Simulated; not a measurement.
Oxide trap near a transistor channel: two-state multiphonon kinetics, telegraph noise and bias instability. Changing the relaxation energy E_R. Computed by a small Python program. Command: `OMP_NUM_THREADS=1 python calculate.py 3025564 3025565 out.jsonl oxidetrap sweep`. One thread of a shared host (Intel(R) Xeon(R) Processor @ 2.30GHz), about 0.01 s of CPU time with the checks.

An n-channel device under positive gate bias. The trap is empty (state 1) or holds an electron (state 2); both states are parabolas of equal curvature, and the electron reservoir is taken at the Fermi level of the channel.

Inputs (values chosen for the exercise, with an insulator like HfO2 on silicon): trap depth x from the interface = 0.77 nm; tunnel barrier phi_b = 1.44 eV; tunnelling mass m_ox = 0.22 m_0; trap level above E_F at zero field E_t = 0.28 eV; oxide field F = 1.3 MV/cm; attempt rate k_0 at the interface = 3e+12 1/s; temperature T = 450 K.

Parts treated: one trap.

Constants: hbar^2/(2 m_0) = 3.80998212 eV angstrom^2; k_B = 8.617333262e-05 eV/K.

Method. kappa = sqrt(2 m_ox phi_b)/hbar = sqrt(m_ox phi_b/(hbar^2/2m_0)); attenuation length lambda = 1/(2 kappa); factor exp(-x/lambda) for a rectangular barrier. E_21 = E_t - e F x is the energy of state 2 over state 1; barriers E_c = (E_R + E_21)^2/(4 E_R), E_e = E_c - E_21; tau_c = exp(E_c/k_B T)/(k_0 P), tau_e = exp(E_e/k_B T)/(k_0 P), P the tunnelling factor; occupation f_2 = tau_e/(tau_c + tau_e); 1/tau_0 = 1/tau_c + 1/tau_e.

One run for each value:
```
relaxation energy E_R (eV)  capture time tau_c (s)  emission time tau_e (s)  capture barrier E_c (eV)  occupation f_2
0.50                                     1.097e-08                1.060e-10                    0.2311        0.009573
0.93                                     1.446e-07                1.398e-09                    0.3312        0.009573
1.40                                     2.776e-06                2.683e-08                    0.4457        0.009573
1.80                                     3.540e-05                3.421e-07                    0.5444        0.009573
2.20                                     4.568e-04                4.415e-06                    0.6436        0.009573
2.60                                     5.934e-03                5.736e-05                    0.7431        0.009573
3.10                                     1.471e-01                1.422e-03                    0.8676        0.009573
3.50                                     1.924e+00                1.860e-02                    0.9673        0.009573
```

What does the table show, and why?

Over the rows, capture time tau_c (s) rises from 1.10e-8 to 1.92 (exponent d ln y / d ln x 4.2 between the first rows and 21 between the last); emission time tau_e (s) rises from 1.06e-10 to 0.0186 (exponent d ln y / d ln x 4.2 between the first rows and 21 between the last); capture barrier E_c (eV) rises from 0.231 to 0.967 (exponent d ln y / d ln x 0.58 between the first rows and 0.90 between the last). E_R changes both barriers alike, by about a quarter of itself, and leaves the occupation alone.
